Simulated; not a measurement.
Six-band k.p model of the valence band of a wurtzite crystal: sweeps and comparisons. A value that a table varies takes the place of the one given here.

At k = 0: E1 = D1c + D2c + Te + Le (pure HH); E2, E3 = Le + u +/- sqrt(u^2 + 2 D3c^2), u = (D1c - D2c + Te)/2, D1c = Dcr, D2c = D3c = Dso/3. The weight of LH in state 2 is fL = (E2 - Le)^2/((E2 - Le)^2 + 2 D3c^2). Relative strengths of transitions to the conduction band: for E perpendicular to c (TE) 1/2, fL/2, (1 - fL)/2; for E along c (TM) 0, 1 - fL, fL, with one momentum element for both directions.

Strain of a c-plane layer: exx = eyy = e_par, ezz = -2 (C13/C33) e_par; Le = D1 ezz + D2 (exx + eyy), Te = D3 ezz + D4 (exx + eyy).

Conduction edge: Ec = (top of the unstrained valence band) + Eg + (a1 + D1) ezz + (a2 + D2)(exx + eyy).
Constants: kB = 8.617333262e-05 eV/K.

Values chosen for the exercise (near those of AlGaN; shifted at random, so the results belong to these values and not to a real crystal):
- Dcr = -0.0556 eV (crystal-field splitting)
- Dso = 0.0179 eV (spin-orbit splitting)
- Eg = 4.59 eV (direct gap at Gamma from the top of the unstrained valence band)
- a1 = -4.36 eV (gap potential along c)
- a2 = -11.9 eV (gap potential in the plane)
- D1 = -8.71 eV
- D2 = 5.56 eV
- D3 = 8.44 eV
- D4 = -3.97 eV
- C13 = 112 GPa
- C33 = 395 GPa
- T = 400 K (temperature)
- e_par = -0.0047 (exx = eyy of a c-plane layer)

## Strain and the order of the valence edges

Edges from the unstrained top. Degree of polarisation (TE - TM)/(TE + TM), each state weighted by exp(E/kT) alone (equal densities of states).

Results:

| e_par (%) | E1 (meV) | E2 (meV) | E3 (meV) | fL | lowest transition (eV) | polarisation |
|---|---|---|---|---|---|---|
| -1.20 | -90.8 | -101.9 | -194.6 | 0.992 | 4.7440 | 0.880 |
| -0.90 | -80.8 | -91.4 | -147.0 | 0.976 | 4.7182 | 0.686 |
| -0.60 | -70.8 | -78.9 | -101.3 | 0.830 | 4.6924 | 0.288 |
| -0.30 | -60.8 | -46.6 | -75.4 | 0.095 | 4.6524 | -0.244 |
| 0.00 | -50.8 | 0.0 | -63.8 | 0.018 | 4.5900 | -0.662 |
| 0.30 | -40.8 | 47.8 | -53.4 | 0.007 | 4.5264 | -0.871 |
| 0.60 | -30.8 | 95.7 | -43.2 | 0.004 | 4.4627 | -0.954 |
| 0.90 | -20.8 | 143.8 | -33.1 | 0.002 | 4.3988 | -0.983 |
| 1.20 | -10.8 | 191.9 | -23.0 | 0.002 | 4.3349 | -0.994 |

E1 = E2 requires Dcr + Te = 0, which here falls at e_par = -0.44 %, inside the sweep: state 1 is on top for smaller e_par and state 2 beyond. The polarisation goes from +0.88 to -0.99 and changes sign between -0.60 and -0.30 %; the lowest transition moves by -170 meV per 1 % on average.

## Crystal field against spin-orbit coupling

No strain; Dcr is varied.

Results:

| Dcr (meV) | Dcr/Dso | E1 (meV) | E2 (meV) | E3 (meV) | E1 - E2 (meV) | E1 - E3 (meV) | fL |
|---|---|---|---|---|---|---|---|
| -47.7 | -2.66 | -41.7 | 1.3 | -55.0 | -43.0 | 13.2 | 0.023 |
| -23.9 | -1.34 | -17.9 | 2.2 | -32.1 | -20.2 | 14.2 | 0.065 |
| -11.9 | -0.66 | -5.9 | 3.4 | -21.2 | -9.3 | 15.3 | 0.137 |
| -6.0 | -0.34 | 0.0 | 4.4 | -16.3 | -4.4 | 16.3 | 0.211 |
| 0.0 | 0.00 | 6.0 | 6.0 | -11.9 | 0.0 | 17.9 | 0.333 |
| 6.0 | 0.34 | 12.0 | 8.5 | -8.4 | 3.5 | 20.4 | 0.501 |
| 11.9 | 0.66 | 17.9 | 11.9 | -6.0 | 6.0 | 23.8 | 0.666 |
| 23.9 | 1.34 | 29.9 | 21.3 | -3.3 | 8.6 | 33.2 | 0.864 |
| 47.7 | 2.66 | 53.7 | 43.4 | -1.6 | 10.3 | 55.3 | 0.964 |

At Dcr = 0 the cubic pattern returns: E1 = E2, E3 lies Dso = 17.9 meV lower and fL = 0.333 (1/3). For large positive Dcr, E1 - E2 tends to 2 Dso/3 = 11.9 meV (last row 10.3) and state 2 turns LH-like; for negative Dcr state 2 rises to the top and turns CH-like (98 % in the first row). In every row the two splittings add up to Dcr + Dso and multiply to (2/3) Dcr Dso.

## What each parameter does

Splittings at k = 0 under the strain, fL and the lowest transition. Each row changes one parameter from the base and keeps the others.

Results:

| case | E1 - E2 (meV) | E1 - E3 (meV) | fL | lowest transition (eV) |
|---|---|---|---|---|
| base | 2.57 | 19.54 | 0.4483 | 4.6812 |
| e_par = -0.00376 | -5.80 | 15.95 | 0.1846 | 4.6673 |
| C13 = 89.6 GPa | -0.19 | 17.81 | 0.3263 | 4.6878 |
| C33 = 474 GPa | 0.31 | 18.06 | 0.3450 | 4.6869 |
| D3 = 10.128 eV | 4.76 | 21.86 | 0.5803 | 4.6767 |
| D4 = -3.176 eV | -2.29 | 16.94 | 0.2603 | 4.6864 |
| a1 = -5.232 eV | 2.57 | 19.54 | 0.4483 | 4.6789 |
| Dso = 0.01432 eV | 2.51 | 16.02 | 0.4793 | 4.6820 |
| Dcr = -0.06672 eV | -5.12 | 16.11 | 0.1968 | 4.6870 |

The largest shifts from the base row, up to three for each result and ties (the steps differ in size, so this ranks the rows, not the parameters). E1 - E2 (meV): e_par -8.37, Dcr -7.69, D4 -4.86; unchanged at the printed digits by a1. E1 - E3 (meV): e_par -3.59, Dso -3.52, Dcr -3.43; unchanged at the printed digits by a1. fL: e_par -0.2637, Dcr -0.2516, D4 -0.1880; unchanged at the printed digits by a1. lowest transition (eV): e_par -0.0139, C13 +0.0066, Dcr +0.0058. D1 and D2 shift all valence edges and the conduction edge alike, so they drop out of splittings and transitions.

(a small program, `OMP_NUM_THREADS=1 python calculate.py 1080257 1080258 out.jsonl`, Intel(R) Xeon(R) Processor @ 2.30GHz, 1 thread, shared host, about 0.01 s.)

The run behind this needed under 0.01 s on one thread of Intel Xeon at 2.3 GHz. The machine was shared with other jobs.
